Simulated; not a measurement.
Competing polymorphs of an oxide film: bulk, surface, grain-boundary, dopant and field terms: one step, computed by a small program.

Phases: monoclinic m (reference), polar orthorhombic o, tetragonal t. Free energies per formula unit (f.u.); 1 J/m^2 x angstrom^3/nm = 6.241509 meV.

Problem. Free energies of the grain. Area per volume: A = 2/h + f_b/R (two free faces; the side wall 2/R is shared by two grains and carries f_b gamma); G = b + gamma Omega A.

Inputs (values chosen for the exercise, of the order of those of hafnia and zirconia):
```
quantity                                   value        unit
surface energy of m                         3.59       J/m^2
surface energy of o                          3.2       J/m^2
surface energy of t                         2.96       J/m^2
grain-boundary energy over surface energy   0.53           -
volume per formula unit Omega               34.7  angstrom^3
film thickness h                             5.9          nm
grain radius R                                16          nm
temperature T                                300           K
```

Geometry: columnar grains in a film.

b (meV/f.u.): m 0.000, o 68.180, t 126.268

Give: area per volume A; G less G(m); G(o) - G(m); G(t) - G(o).

Solution.

area per volume A = 0.3721 1/nm

G less G(m) (meV/f.u.): m 0.00, o 36.75, t 75.50

G(o) - G(m) = 36.75 meV/f.u.

G(t) - G(o) = 38.75 meV/f.u.

The lowest phase is m, by 36.7 meV/f.u. over o, as in the bulk terms. Caution: this is an equilibrium ranking; real films often keep the phase that nucleates first on cooling from t.

Run time: the run behind this needed 0.01 s on one thread of Intel Xeon at 2.3 GHz. The host was shared with other jobs.
